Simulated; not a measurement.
# Sheet resistance and Hall data of a diffused or implanted layer, step by step

A worked calculation. Computed by a small Python program that keeps every step. Command: `OMP_NUM_THREADS=1 python calculate.py 3007678 3007679 out.jsonl layer walk`. One thread of a shared host (Intel(R) Xeon(R) Processor @ 2.30GHz), about 0.01 s of CPU time with the checks. Intermediate numbers are printed to about 6 digits and carried at full precision; extremes and crossings named in words are read from the listed rows.

Carriers are taken equal to the net active doping down to the junction (full ionisation, which deep dopants in wide-gap hosts do not reach; no spill-over, no depletion), and the Hall factor is 1.

Inputs (values chosen for the exercise, modelled on nitrogen in 4H-SiC): mu_min = 41.4 cm^2/(V s); mu_max = 952 cm^2/(V s); N_ref = 1.8e+17 1/cm^3; exponent alpha = 0.6; peak concentration N_0 = 3.6e+18 1/cm^3; length scale l = 61 nm; background doping N_B (opposite type) = 1.2e+17 1/cm^3; probe current I = 0.5 mA; magnetic field B = 0.3 T; projected range R_p = 100 nm.

Profile: buried Gaussian (implant). Activation: complete.

Constants: e = 1.602176634e-19 C.

## Dose and junction depth

N(x) = N_0 exp(-(x - R_p)^2/(2 l^2)) for x > 0, dose N_0 l sqrt(pi/2) erfc(-R_p/(l sqrt 2)), junction x_j = R_p + l sqrt(2 ln(N_0/N_B)); the layer starts at x_0 = max(0, 2 R_p - x_j).

dose = 5.22619e+13 1/cm^2

junction depth x_j = 259.097 nm

## Profile

Mobility mu = mu_min + (mu_max - mu_min)/(1 + (N_t/N_ref)^alpha), N_t = active doping + N_B; carriers n = active doping - N_B, all dopants active. sigma = e n mu.

Depth, doping, carriers, mobility and conductivity at 2, 10, 20, 35, 50, 65, 80, 90 and 98 % of the layer:
```
x (nm)    N (1/cm^3)   n (1/cm^3)  mu (cm^2/(V s))  sigma (S/cm)
5.182    1.07558e+18  9.55583e+17          262.716       40.2222
25.910   1.72170e+18  1.60170e+18          222.213       57.0243
51.819   2.63532e+18  2.51532e+18          189.713       76.4540
90.684   3.55826e+18  3.43826e+18          169.427       93.3324
129.548  3.20148e+18  3.08148e+18          176.312       87.0467
168.413  1.91943e+18  1.79943e+18          213.509       61.5548
207.277  7.66838e+17  6.46838e+17          294.105       30.4795
233.187  3.31985e+17  2.11985e+17          374.046       12.7040
253.915  1.49223e+17  2.92234e+16          441.977        2.0694
```

The mobility varies by a factor 2.6 across these points and the conductivity by 45.1.

## Sheet values

Integrals from x_0 (0 unless stated) to x_j by the midpoint rule on 400 even intervals: 1/R_s = e int n mu dx; sheet density n_s = int n dx; Hall sheet density (int n mu dx)^2/int n mu^2 dx; Hall mobility int n mu^2 dx/int n mu dx. Mean conductivity 1/(R_s x_j); mean mobility 1/(e n_s R_s).

sheet resistance R_s = 653.334 ohm

sheet density n_s = 4.89022e+13 1/cm^2

mean mobility = 195.356 cm^2/(V s)

Hall sheet density = 4.72843e+13 1/cm^2

Hall mobility = 202.040 cm^2/(V s)

mean conductivity 1/(R_s x_j) = 59.0749 S/cm

Carriers amount to 93.6 % of the dose. A Hall measurement weights the mobile tail and reports 96.7 % of n_s.

## What the probes read

Collinear four-point probe on a large thin layer: V = I R_s ln(2)/pi. Van der Pauw on a symmetric sample: R = R_s ln(2)/pi as well. Hall voltage V_H = I B/(e x Hall sheet density); tangent of the Hall angle V_H/(I R_s).

four-point voltage = 72.0743 mV

Hall voltage = 1.97999 mV

tangent of the Hall angle = 0.00606120

## Shortcuts against the integral

Shortcuts: R_s = 1/(e Q mu) with the dose Q and the mobility at the (active) peak concentration; 1/(e n_s mu) with mu at N_t = n_s/x_j + N_B; 1/(e Q mu_max).

Sheet resistances:
```
method                                   R_s (ohm)  deviation (%)
integral                                   653.334         0.0000
dose, mobility at the peak                 707.995         8.3665
n_s, mobility at the mean concentration    594.087        -9.0684
dose, mu_max                               125.449       -80.7986
```

The closest shortcut is «dose, mobility at the peak» (+8.4 %). The peak mobility is the lowest in the layer, so with full activation it overestimates R_s.

## Stripping the layer step by step

After removing a depth d the integrals start at d. Differences between neighbouring rows give the local conductivity -d(1/R_s)/dx at the middle of the slice (the last slice uses one more step, not listed).

Differential sheet resistance:
```
removed d (nm)  R_s (ohm)  slice conductivity (S/cm)  sigma at mid-slice (S/cm)
0                  653.33                    46.5605                    46.5388
26                 709.44                    67.1411                    67.2933
52                 809.72                    84.0198                    84.3600
78                 983.73                    92.9233                    93.3802
104               1290.43                    91.2435                    91.6775
130               1859.77                    79.4911                    79.7768
156               3020.92                    60.9961                    61.0906
182               5799.28                    40.1418                    40.0765
```

R_s doubles after removing between 104 and 130 nm of a layer 259 nm deep, so half the current flows above that depth. Where sigma exceeds a tenth of its largest listed value, the slice values agree with it within 1 %.

Checks made by the program: conductance integral against adaptive quadrature (relative difference 1e-06).
